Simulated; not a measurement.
## Image-sensor pixel with a pinned photodiode, signal and noise: effect of the absorption coefficient

A buried n layer between a heavily doped p+ surface layer and a p layer is emptied into a floating diffusion, read through a source follower with correlated double sampling (reset noise cancelled). One-dimensional abrupt junctions; no blooming, lag or crosstalk.

With k = 1 + Nn/Np, the two depletion regions meet at depth x = a sqrt(k)/(1 + sqrt(k)) from the p+ side; pinning voltage Vp = q Nn x^2/(2 eps0 eps_r) - Vb. Electrons in the diode at zero bias: Nn A [a - x0 (1 + 1/sqrt(k))], x0 = sqrt(2 eps0 eps_r Vb/(q Nn)). Floating-diffusion limit Cf dV/q; full well FW is the smaller of the two; conversion gain CG = q As/Cf; read noise in electrons vn/CG. QE = (1 - Rf)[exp(-al x1) - exp(-al x2)]. ni = sqrt(Nc Nv) exp(-Eg/(2 Vt)), Eg in volts; dark rates ni Wd A/tg (generation) and Jd ni^2 A (diffusion). Signal S = QE Ph; variance = S + dark rate x ti + (vn/CG)^2 + (pr S)^2; SNR = 20 log10(S/noise); dynamic range 20 log10(FW/noise at S = 0).

Values chosen for this exercise; material values close to those of silicon: temperature T = 300 K; band gap Eg = 1.1 eV; relative permittivity of the semiconductor eps_r = 11.7; conduction-band density of states at T Nc = 2.82e19 cm^-3; valence-band density of states at T Nv = 2.63e19 cm^-3; photodiode area A = 4.8 um^2; doping of the buried n layer Nn = 1.4e17 cm^-3; thickness of that layer a = 120 nm; doping of the p layer below Np = 5.5e15 cm^-3; built-in voltage Vb = 0.8 V; floating-diffusion capacitance Cf = 2.8 fF; usable swing of the floating diffusion dV = 1.1 V; source-follower gain As = 0.85; read noise at the output vn = 290 uV; optical loss before the silicon Rf = 0.23; dead layer x1 = 0.12 um; depth of collection x2 = 6 um; generation lifetime tg = 0.028 s; depleted depth Wd = 1.2 um; diffusion dark flux per ni^2 Jd = 1.8e7 x 1e-20 cm^4/s; gain non-uniformity pr = 1.2 %; exposure ti = 100 ms; photons on the photodiode per exposure Ph = 130.

Constants: q = 1.602176634e-19 C, kB = 1.380649e-23 J/K, Vt = kB T/q, eps0 = 8.8541878128e-14 F/cm where lengths are in cm. Results are converted to the units shown.

The same in every row: Vp (V) = 0.2927; FW (electrons) = 1.164e4; read noise (electrons) = 5.962; dark rate (electrons/s) = 5.353; dynamic range (dB) = 65.75.

Results:
```
al (1/um)	QE	SNR (dB)
0.01	0.04392	-1.080
0.027	0.1127	6.259
0.074	0.2693	12.35
0.2	0.5198	16.41
0.55	0.6924	18.04
1.5	0.6431	17.63
4.1	0.4708	15.83
30	0.02104	-7.151
```

Estimate the missing row, al = 11 1/um.

Computed row:
```
al (1/um)	QE	SNR (dB)
11	0.2057	10.55
```

With this row back in the table: As al goes from 0.01 to 30 1/um, the SNR goes from -1.08 through a maximum of 18.0 (at al = 0.55 1/um among the rows listed) to -7.15 dB and the dynamic range stays at 65.7 dB. QE goes from 0.0439 through a maximum of 0.692 (at al = 0.55 1/um among the rows listed) to 0.0210: weakly absorbed light passes through, strongly absorbed light dies in the dead layer.

A small program, about 0.01 s, one thread, Intel Xeon 2.30GHz (shared host): `OMP_NUM_THREADS=1 python calculate.py 2630061 2630062 out.jsonl`
